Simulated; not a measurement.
# Changing the temperature T

Model: Ellingham lines: oxide stability, oxygen pressures, gas ratios and reactions at interfaces. Computed by a small Python program. Command: `OMP_NUM_THREADS=1 python calculate.py 3028425 3028426 out.jsonl elling sweep`. One thread of a shared host (Intel(R) Xeon(R) Processor @ 2.30GHz), about 0.01 s of CPU time with the checks.

dG = dH - T dS with constant dH and dS, pure solids at unit activity unless said otherwise, pressures in bar. The gas reaction is 2 H2 + O2 -> 2 H2O. Melting, changes of phase, lower oxides and carbides, which would bend or add lines, are left out.

Inputs (values chosen for the exercise, modelled on Al2O3 (oxide 1) and Cr2O3 (oxide 2)):
```
quantity                                        value       unit
dH of oxide 1                                   -1111  kJ/mol O2
dS of oxide 1                                    -206  J/(mol K)
dH of oxide 2                                  -747.6  kJ/mol O2
dS of oxide 2                                    -168  J/(mol K)
dH of the gas reaction                           -492  kJ/mol O2
dS of the gas reaction                           -110  J/(mol K)
metal atoms per O2 in oxide 1, n             1.333333          -
activity of metal 1 in an alloy                0.0027          -
gas ratio supplied, reducing over oxidising        95          -
dH of 2 C + O2 -> 2 CO                           -223  kJ/mol O2
dS of 2 C + O2 -> 2 CO                            175  J/(mol K)
```

Reactions per mole of O2: 4/3 Al + O2 -> oxide 1; 4/3 Cr + O2 -> oxide 2. Gas buffer: H2/H2O.

Constants: R = 8.314462618 J/(mol K).

Method:
- dG = dH - T dS; metal and oxide coexist at log10 p(O2) = dG/(R T ln 10).
- Metal 2 + oxide 1 -> metal 1 + oxide 2 has dG_x = dG_2 - dG_1 per mole of O2 moved. With metal 1 dissolved at activity a the reaction gains n R T ln a; it is at equilibrium for log10 a* = -dG_x/(n R T ln 10). The lines cross at T_x = (dH_2 - dH_1)/(dS_2 - dS_1).
- log10 p(O2) of the gas = dG_gas/(R T ln 10) - 2 log10(ratio); an oxide is in equilibrium with the ratio log10 r* = (dG_gas - dG_oxide)/(2 R T ln 10).
- With r* the gas ratio in equilibrium with oxide 1 (a higher ratio reduces it), r* = ratio at T_r = (dH_gas - dH_1)/(dS_gas - dS_1 + 2 R ln ratio), given only if between 300 and 2500 K. Carbon reduces oxide 1 at 1 bar of CO above T_C = (dH_C - dH_1)/(dS_C - dS_1); log10 p(CO) at T = (dG_1 - dG_C)/(2 R T ln 10).

One run for each value; columns: (1) temperature T (K); (2) log10 p(O2) of oxide 1; (3) log10 p(O2) of oxide 2; (4) log10 p(O2) of the gas; (5) log10 r* of oxide 1; (6) log10 a*; (7) log10 p(CO):
```
(1)       (2)      (3)      (4)     (5)      (6)      (7)
500   -105.30  -69.324  -49.608  29.825  -26.984  -36.433
638    -80.20  -52.431  -38.490  22.832  -20.825  -26.400
775    -64.12  -41.612  -31.370  18.353  -16.881  -19.974
912    -52.87  -34.043  -26.388  15.219  -14.121  -15.479
1050   -44.51  -28.415  -22.685  12.889  -12.070  -12.137
1190   -38.01  -24.040  -19.805  11.078  -10.475   -9.538
1320   -33.20  -20.808  -17.679   9.740   -9.296   -7.619
1460   -28.99  -17.971  -15.812   8.566   -8.262   -5.934
1600   -25.51  -15.631  -14.272   7.597   -7.409   -4.544
```

Over the rows, log10 p(O2) of oxide 1 rises from -105 to -25.5; log10 p(O2) of oxide 2 rises from -69.3 to -15.6; log10 p(O2) of the gas rises from -49.6 to -14.3. Against 1/T, log10 p(O2) of oxide 1 is a straight line of slope dH/(R ln 10) = -58030 K.

Caution (all rows): T_C lies far above the range where constant dH and dS hold.

Extremes, crossings and ranges named in words are read from the listed rows.
